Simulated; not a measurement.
Changing the spread s_d: hydrogen passivation and dissociation of interface defects with a spread of activation energies. Computed by a small Python program. Command: `OMP_NUM_THREADS=1 python calculate.py 3002923 3002924 out.jsonl passivation sweep`. One thread of a shared host (Intel(R) Xeon(R) Processor @ 2.30GHz), about 0.01 s of CPU time with the checks.

Active defects P react as P + H2 -> HP + H and HP -> P + H; released atomic hydrogen is removed. All defects start active. Activation energies are normally distributed, independently for the two reactions.

Inputs (values chosen for the exercise, close to those used for dangling bonds at Si/SiO2): defect density N_0 = 1.6e+12 cm^-2; mean passivation energy E_f = 1.56 eV; spread s_f = 0.054 eV; prefactor k_f0 = 4.9e-09 cm^3/s; mean dissociation energy E_d = 2.8 eV; prefactor k_d0 = 3.4e+12 1/s; dissolved hydrogen [H2] = 5.9e+16 cm^-3; anneal temperature T = 610 K; anneal time t = 750 s.

Ambient: hydrogen.

Constants: k_B = 8.617333262e-05 eV/K.

Method. a = k_f0 [H2] exp(-E_f/k_B T), b = k_d0 exp(-E_d/k_B T); the active share of one kind of site is b/(a + b) + (a/(a + b)) exp(-(a + b) t). Full average: z from -5 to 5 in steps of 0.125 with normalised weights exp(-z^2/2), energy = mean + spread x z, over both energies.

One run for each value:
```
spread s_d (eV)  active share  active share, single energy
0.010                 0.95540                      0.97237
0.037                 0.95540                      0.97237
0.064                 0.95540                      0.97237
0.091                 0.95540                      0.97237
0.120                 0.95540                      0.97237
0.150                 0.95540                      0.97237
0.170                 0.95540                      0.97237
0.200                 0.95540                      0.97237
```

Over the rows, active share rises from 0.9554019 to 0.9554024; active share, single energy does not change. The spread s_d changes the active share little here.
